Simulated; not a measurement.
k.p theory built from an empirical-pseudopotential calculation at Gamma: sweeps and comparisons. A value that a table varies takes the place of the one given here.

Empirical pseudopotential on the fcc lattice, atoms at +/- tau, tau = a (1,1,1)/8, no spin-orbit coupling. H(G,G') = c (2 pi/a)^2 |k + G|^2 delta + VS(q) cos(q.tau) + i VA(q) sin(q.tau), q = G - G', c = hbar^2/2m0; k and G in units of 2 pi/a; VS at |q|^2 = 3, 8, 11 and VA at 3, 4, 11, in rydberg, zero elsewhere. The basis is fixed: all 113 G with |G|^2 up to Gcut. Energies are counted from the fourth level at Gamma.

k.p in the lowest n states at Gamma: H_nm = (E_n + c k^2) delta + 2 c k.<n|G|m>, k in 1/angstrom; with all states of the basis it is exact.

Empirical pseudopotential on the fcc lattice, atoms at +/- tau, tau = a (1,1,1)/8, no spin-orbit coupling. H(G,G') = c (2 pi/a)^2 |k + G|^2 delta + VS(q) cos(q.tau) + i VA(q) sin(q.tau), q = G - G', c = hbar^2/2m0; k and G in units of 2 pi/a; VS at |q|^2 = 3, 8, 11 and VA at 3, 4, 11, in rydberg, zero elsewhere. The basis holds all G with |G|^2 up to a cut-off. Energies are counted from the fourth level at Gamma.

For a multiplet A of d_A states, W(B) = (4 c/(3 d_A)) sum over n in A, m in B and i = x, y, z of |<n|G_i|m>|^2 (G in 1/angstrom, <n|G_i|m> = sum_G c_n(G)* G_i c_m(G)); the mean inverse mass of A is 1 + sum_B W(B)/(E_A - E_B). Multiplets with W = 0 are left out.

Valence parameters: D(u) = c + 4 c^2 sum_m <n|u.G|m><m|u.G|n'>/(0 - E_m) on the valence triplet, in units of c, has eigenvalues L, M, M along [100] and (L + 2M + 2N)/3, (L + 2M - N)/3 twice along [111]; g1 = -(L + 2M)/3, g2 = -(L - M)/6, g3 = -N/6.

Constants: hbar^2/2m0 = 3.80998211 eV angstrom^2; Ry = 13.60569312 eV.

Values chosen for the exercise (near those of InP; not measured data):
- a = 5.845 angstrom (lattice constant)
- VS = (-0.232, 0.011, 0.059) Ry (symmetric form factors)
- VA = (0.069, 0.049, 0.009) Ry (antisymmetric form factors)
- Gcut = 20 (2 pi/a)^2 (largest |G|^2 of the fixed basis)
- VS3 = -0.232 Ry
- VS8 = 0.011 Ry
- VS11 = 0.059 Ry
- VA3 = 0.069 Ry
- VA4 = 0.049 Ry
- VA11 = 0.009 Ry

## How many bands a k.p model needs: band 4 from Gamma to X

Band 4 (counted from below) at k = f (1, 0, 0) 2 pi/a; n ends on whole multiplets.

Energies (eV):
```
f       n = 8  n = 15  n = 27  n = 113 (exact)
0.000   0.000   0.000   0.000            0.000
0.125  -0.122  -0.124  -0.127           -0.127
0.250  -0.414  -0.431  -0.442           -0.442
0.375  -0.752  -0.804  -0.829           -0.830
0.500  -1.050  -1.159  -1.205           -1.208
0.625  -1.266  -1.450  -1.524           -1.530
0.750  -1.376  -1.651  -1.762           -1.772
0.875  -1.369  -1.747  -1.905           -1.921
1.000  -1.238  -1.729  -1.946           -1.971
```

With n = 8 the band stays within 0.05 eV of the exact one up to f = 0.250 (error at X: +0.733 eV). With n = 15 the band stays within 0.05 eV of the exact one up to f = 0.500 (error at X: +0.241 eV). With n = 27 the band stays within 0.05 eV of the exact one over the whole line (error at X: +0.025 eV). A smaller basis can only raise a level.

## Convergence with the plane-wave basis

E_s is the lowest empty singlet, Ep its W to the valence triplet, m its mass.

Results:
```
cut-off  plane waves  E_s (eV)  Ep (eV)  m (m0)    g1    g2    g3
8                 27     1.499    16.56  0.0834  5.07  1.54  2.18
11                51     1.524    16.92  0.0830  5.06  1.63  2.13
12                59     1.566    16.92  0.0851  5.04  1.55  2.11
16                65     1.564    16.94  0.0850  5.06  1.56  2.11
19                89     1.564    16.93  0.0850  5.06  1.56  2.11
20               113     1.568    16.92  0.0852  5.05  1.55  2.11
24               137     1.569    16.92  0.0853  5.05  1.55  2.11
```

Against the last row, E_s errs most, by -0.070 eV, at cut-off 8, and by -0.001 eV in the last row but one. Ep varies by 2.2 % over the table and m by 2.6 %: the mass, near E_s/Ep, inherits the errors of both. Local form factors fix the converged values only roughly. The gap is a difference of two levels, so it need not converge steadily, and here it does not.

## What each form factor does (empirical-pseudopotential levels)

Lowest empty singlet and triplet at Gamma and the valence width there (fixed basis); lowest empty level at X = (1,0,0) and L = (1/2,1/2,1/2) from the valence top, these levels and that top with all |k + G|^2 up to 21. Singlet and triplet count orbital degeneracy. VS3 is VS at |q|^2 = 3, and so on. The row for a keeps the form factors fixed, so it is no model of a real expansion, which changes them too. Each row changes one parameter from the base and keeps the others.

Results:
```
case                singlet (eV)  triplet (eV)  X (eV)  L (eV)  width (eV)
base                       1.568         4.490   2.220   1.950      11.327
a = 5.903 angstrom         1.609         4.512   2.343   2.030      11.086
VS3 = -0.222 Ry            1.583         4.358   1.969   1.843      11.334
VS8 = 0.021 Ry             2.004         4.408   2.238   2.144      11.179
VS11 = 0.069 Ry            2.068         4.661   2.470   2.280      11.113
VA3 = 0.079 Ry             1.672         4.605   2.419   2.042      11.365
VA4 = 0.059 Ry             1.600         4.674   2.219   2.117      11.369
VA11 = 0.019 Ry            1.342         4.479   2.093   1.872      11.414
```

The largest shifts from the base row, up to three for each result and ties (the steps differ in size, so this ranks the rows, not the parameters). singlet (eV): VS11 +0.500, VS8 +0.436, VA11 -0.226. triplet (eV): VA4 +0.184, VS11 +0.171, VS3 -0.132. X (eV): VS3 -0.252, VS11 +0.249, VA3 +0.199. L (eV): VS11 +0.329, VS8 +0.194, VA4 +0.167. width (eV): a -0.242, VS11 -0.214, VS8 -0.148.

A small program; command `OMP_NUM_THREADS=1 python calculate.py 1080243 1080244 out.jsonl`; about 0.6 s on one thread of a shared Intel(R) Xeon(R) Processor @ 2.30GHz.
